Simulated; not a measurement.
Two ways to average the couplings: virtual-crystal alloy A(1-x)B(x) in sp3s* tight binding.

sp3s* tight binding, nearest neighbours only: anion (a) at 0, cation (c) at a/4 (1,1,1), orbitals s, px, py, pz, s* on each; k in units of 2 pi/a. With phases e_j = exp(i (pi/2) k.n_j) for n = (1,1,1), (1,-1,-1), (-1,1,-1), (-1,-1,1): g0 = (e1+e2+e3+e4)/4, g1 = (e1+e2-e3-e4)/4, g2 = (e1-e2+e3-e4)/4, g3 = (e1-e2-e3+e4)/4. The diagonal holds the levels Esa, Epa, Exa (s*) and Esc, Epc, Exc. Anion-cation block: <sa|sc> = Vss g0; <sa|xc> = Vsapc g1; <xa|sc> = -Vscpa g1; <xa|xc> = Vxx g0; <xa|yc> = <ya|xc> = Vxy g3, <xa|zc> = <za|xc> = Vxy g2, <ya|zc> = <za|yc> = Vxy g1; <s*a|xc> = Vxapc g1; <xa|s*c> = -Vpaxc g1; y and z take g2 and g3 in place of g1; s-s* and s*-s* vanish.

Virtual crystal: a(x) = (1 - x) aA + x aB (Vegard); the six levels are averaged linearly; the seven couplings follow Harrison's rule, V(x) a(x)^2 = (1 - x) V_A aA^2 + x V_B aB^2. No spin-orbit coupling and no disorder. Gaps are measured from the top of the valence band at Gamma; the Delta value is the minimum on (kx,0,0) for kx from 0.5 to 1.

Inputs chosen for the exercise (A near a published set for GaAs, B for GaP; such sets place X and L only to about 0.5 eV; not measured data):

| symbol | value | unit | meaning |
|---|---|---|---|
| aA | 5.649 | angstrom | lattice constant of A |
| aB | 5.449 | angstrom | of B |
| pA | (-8.334, 1.045, -2.657, 3.665, 8.624, 6.722, -6.472, 1.958, 5.076, 4.481, 5.789, 4.826, 4.79) | eV | order Esa, Epa, Esc, Epc, Exa, Exc, Vss, Vxx, Vxy, Vsapc, Vscpa, Vxapc, Vpaxc |
| pB | (-8.117, 1.129, -2.19, 4.099, 8.494, 7.167, -7.449, 2.154, 5.147, 4.286, 6.306, 4.636, 5.108) | eV | the same for B |

The gaps with the 1/a^2 rule and with a plain linear average of all thirteen parameters.

Gaps (eV):

| x | Gamma | Delta | L | Gamma, linear | Delta, linear | L, linear |
|---|---|---|---|---|---|---|
| 0.10 | 1.6955 | 2.0828 | 1.7742 | 1.7013 | 2.0842 | 1.7770 |
| 0.25 | 1.8826 | 2.1262 | 1.8749 | 1.8948 | 2.1293 | 1.8808 |
| 0.50 | 2.2013 | 2.2003 | 2.0446 | 2.2178 | 2.2045 | 2.0525 |
| 0.75 | 2.5289 | 2.2768 | 2.2166 | 2.5415 | 2.2800 | 2.2225 |
| 0.90 | 2.7298 | 2.3238 | 2.3207 | 2.7359 | 2.3254 | 2.3235 |

At x = 0.5 the two rules differ by -16.5 (Gamma), -4.2 (Delta) and -7.9 meV (L), with lattice constants 3.54 % apart: in terms of bowing, b = 4 times the sag at x = 0.5, the rule adds +0.066, +0.017 and +0.032 eV. The ends x = 0 and 1 are the same under both rules.

(a small program, `OMP_NUM_THREADS=1 python calculate.py 1482856 1482857 out.jsonl`, Intel(R) Xeon(R) Processor @ 2.30GHz, 1 thread, shared host, about 0.05 s.)
